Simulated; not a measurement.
Diffusion-limited precipitation (Ham) of oxygen in silicon, with curvature and internal gettering. From oxygen precipitated back to precipitate density N. Computed by a small Python program. Command: `OMP_NUM_THREADS=1 python calculate.py 3020746 3020747 out.jsonl oxyprecip inv`. One thread of a shared host (Intel(R) Xeon(R) Processor @ 2.30GHz), about 0.04 s of CPU time with the checks.

N equal spheres grow from a supersaturated solution; each draws the steady flux of an isolated sphere, and the matrix concentration C falls as they grow.

Inputs (values chosen for the exercise, modelled on interstitial oxygen and iron in Czochralski silicon):
```
quantity                                 value    unit
oxygen concentration C0                1.1e+18  1/cm^3
solubility prefactor                   9.3e+22  1/cm^3
solubility energy                         1.53      eV
diffusion prefactor                       0.13  cm^2/s
diffusion energy                          2.51      eV
oxygen density in the precipitate C_p  4.6e+22  1/cm^3
interface energy gamma                    0.55   J/m^2
starting radius r0                         1.4      nm
temperature T                              850       C
time t                                     2.6       h
```

Constants: k_B = 8.617333262e-05 eV/K; k_B = 1.380649e-23 J/K.

Method:
- C* and D are prefactor x exp(-energy/(k_B T)); S = C0/C*; capillary length l = 2 gamma/(C_p k_B T); critical radius r_c = l/ln S (strain ignored).
- Temperatures in kelvin are T(C) + 273.15.
- dr/dt = D (C - C* exp(l/r))/(C_p r), C = C0 - (4 pi/3) N C_p (r^3 - r0^3), integrated adaptively (tolerance 1e-10); oxygen precipitated = C0 - C, its share of the excess = (C0 - C)/(C0 - C*).

Task: A run gave the result below. Find the precipitate density N, known to lie between 5.1e+08 and 8.7e+08 1/cm^3.

oxygen precipitated = 2.109819e+13 1/cm^3

Result:

Each step takes the trial c = (a f_b - b f_a)/(f_b - f_a), f being the result less the target and a, b, c the logarithms of the listed values; c replaces end b, the old b replaces a if the sign of f changed, and otherwise f_a is halved.

Scan of the range:
```
precipitate density N (1/cm^3)  oxygen precipitated (1/cm^3)
5.10e+08                                         1.84945e+13
5.57e+08                                         2.01989e+13
6.09e+08                                         2.20845e+13
6.66e+08                                         2.41515e+13
7.28e+08                                         2.63999e+13
7.96e+08                                         2.88657e+13
8.70e+08                                         3.15492e+13
```

False position (Illinois rule, in the logarithm of the input) inside the bracket:
```
step        end a        end b        trial  oxygen precipitated (1/cm^3)
1     5.57000e+08  6.09000e+08  5.81222e+08                   2.10772e+13
2     6.09000e+08  5.81222e+08  5.81787e+08                   2.10977e+13
3     6.09000e+08  5.81787e+08  5.81813e+08                   2.10986e+13
4     5.81787e+08  5.81813e+08  5.81800e+08                   2.10982e+13
```

Oxygen precipitated rises at every point of a 13-point scan of the range (every second point is shown), so one value fits; it is bracketed by 5.57e8 and 6.09e8. The scan shows a pure power law with exponent 1.0000, so scaling from any one row also gives the answer directly. Answer: precipitate density N = 5.818e8 1/cm^3.
